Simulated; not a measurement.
# Sublimation growth of silicon carbide: vapour species, transport through an inert gas, growth rate and heat balance, step by step

A worked calculation. Computed by a small Python program that keeps every step. Command: `OMP_NUM_THREADS=1 python calculate.py 3121347 3121348 out.jsonl pvt walk`. One thread of a shared host (Intel(R) Xeon(R) Processor @ 2.30GHz), about 0.01 s of CPU time with the checks. Intermediate numbers are printed to about 6 digits and carried at full precision; extremes and crossings named in words are read from the listed rows.

One-dimensional transport from source to seed; both surfaces are in equilibrium with SiC and carbon. Silicon is in excess in the vapour, so the carbon flux sets the growth. Molar volume of SiC 12.47 cm^3/mol; masses 28.09, 68.18 and 52.11 g/mol for Si, Si2C and SiC2.

Inputs (values chosen for the exercise, of the order of those over SiC in contact with graphite):
```
quantity                             value      unit
A(Si)                                12.79         -
B(Si)                                27450         K
A(Si2C)                              14.88         -
B(Si2C)                              34150         K
A(SiC2)                              15.12         -
B(SiC2)                              34090         K
seed temperature T                    2430         K
source less seed temperature            58         K
gap L                                 0.88        cm
inert gas pressure p                   190        Pa
diffusivity at 273 K and 1e5 Pa       0.13    cm^2/s
temperature exponent of D             1.64         -
sticking coefficient alpha               1         -
thermal conductivity of the crystal   0.28  W/(cm K)
heat released per mole of SiC          553    kJ/mol
boule length                           2.3        cm
```

Constants: k_B = 1.380649e-23 J/K; u = 1.6605390666e-27 kg; N_A = 6.02214076e+23 1/mol.

## Vapour at seed and source

log10(p_i/Pa) = A_i - B_i/T. Si/C = (p_Si + 2 p_Si2C + p_SiC2)/(p_Si2C + 2 p_SiC2); the carbon carried is p_Si2C + 2 p_SiC2.

pressures at the seed (Pa): Si 31.1676, Si2C 6.7066, SiC2 12.3365

pressures at the source (Pa): Si 57.1534, Si2C 14.2599, SiC2 26.1958

Si/C in the vapour at the seed = 1.81383

total at the source = 97.6090 Pa

ratio of carbon carried, source over seed = 2.12403

Si is the main species at the seed. Caution: the vapour is not dilute in the inert gas, so convective (Stefan) flow, left out here, raises the flux.

## Transport and growth rate

D = D0 (T_m/273)^n (1e5/p) at the mean temperature T_m. Flux of species i: J_i = (p_source - p_seed)/(R_d + R_i), R_d = k_B T_m L/D, R_i = 2 sqrt(2 pi m_i k_B T_m)/alpha for the two surfaces. Growth rate = (J_Si2C + 2 J_SiC2) V_m/N_A. Excess silicon = (J_Si + 2 J_Si2C + J_SiC2)/(J_Si2C + 2 J_SiC2) - 1.

D = 2516.09 cm^2/s

R_d/R_i for SiC2 = 4.36990

fluxes (1/(cm^2 s)): Si 1.87366e+18, Si2C 5.04154e+17, SiC2 9.49834e+17

growth rate = 1.79193 mm/h

excess silicon per SiC grown = 0.594044

time for the boule at this rate = 12.8353 h

Gas and surfaces share the resistance. These fluxes carry 0.59 silicon atoms per SiC beyond what growth needs; they must escape or react with the walls, and the source is left rich in carbon.

## Self-heating of the growth face

The heat of growth q = rate x heat/V_m must flow back through the boule and raises its face by q h/k. With the back of the boule held at T, the face sits at T + x where x = q(T + x, dT - x) h/k; other heat flows are left out.

heat of growth at the first rate = 2.20738 W/cm^2

rise of the face x = 14.6927 K

rate with self-heating = 1.45203 mm/h

loss of rate = 18.9681 %

## Pressure as the throttle

The formulas are those given above.

Against the inert gas pressure:
```
p (Pa)   D (cm^2/s)  R_d/R_i for SiC2  rate (mm/h)
10      4.78058e+04       2.29995e-01  7.69073e+00
30      1.59353e+04       6.89984e-01  5.62963e+00
100     4.78058e+03       2.29995e+00  2.90610e+00
300     1.59353e+03       6.89984e+00  1.22021e+00
1000    4.78058e+02       2.29995e+01  4.02683e-01
3000    1.59353e+02       6.89984e+01  1.38178e-01
10000   4.78058e+01       2.29995e+02  4.18851e-02
30000   1.59353e+01       6.89984e+02  1.40034e-02
80000   5.97573e+00       1.83996e+03  5.25616e-03
```

The exponent d ln(rate)/d ln p is -0.28 between the first rows and -1.00 between the last; R_d equals R_i at p = 43 Pa. At 8e4 Pa the rate is 0.013 of that at 1000 Pa, which is why a high pressure can hold growth back during heat-up. Rows with p below a few times 98 Pa, the vapour pressure of the source, are outside the dilute model.

Checks made by the program: small-dT limit of the rate against the derivative of the pressures (relative difference 6e-06).
